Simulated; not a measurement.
Sublimation growth of silicon carbide: vapour species, transport through an inert gas, growth rate and heat balance: one step, computed by a small program.

One-dimensional transport from source to seed; both surfaces are in equilibrium with SiC and carbon. Silicon is in excess in the vapour, so the carbon flux sets the growth. Molar volume of SiC 12.47 cm^3/mol; masses 28.09, 68.18 and 52.11 g/mol for Si, Si2C and SiC2.

Problem. Vapour at seed and source. log10(p_i/Pa) = A_i - B_i/T. Si/C = (p_Si + 2 p_Si2C + p_SiC2)/(p_Si2C + 2 p_SiC2); the carbon carried is p_Si2C + 2 p_SiC2.

Inputs (values chosen for the exercise, of the order of those over SiC in contact with graphite):
```
quantity,value,unit
A(Si),12.8,-
B(Si),27530,K
A(Si2C),14.86,-
B(Si2C),34180,K
A(SiC2),15.15,-
B(SiC2),34030,K
seed temperature T,2590,K
source less seed temperature,96,K
inert gas pressure p,1900,Pa
```

Give: pressures at the seed; pressures at the source; Si/C in the vapour at the seed; total at the source; ratio of carbon carried, source over seed.

Solution.

pressures at the seed (Pa): Si 148.13, Si2C 46.04, SiC2 102.57

pressures at the source (Pa): Si 355.27, Si2C 136.38, SiC2 302.41

Si/C in the vapour at the seed = 1.3647

total at the source = 794.07 Pa

ratio of carbon carried, source over seed = 2.9511

Si is the main species at the seed. Caution: the vapour is not dilute in the inert gas, so convective (Stefan) flow, left out here, raises the flux.
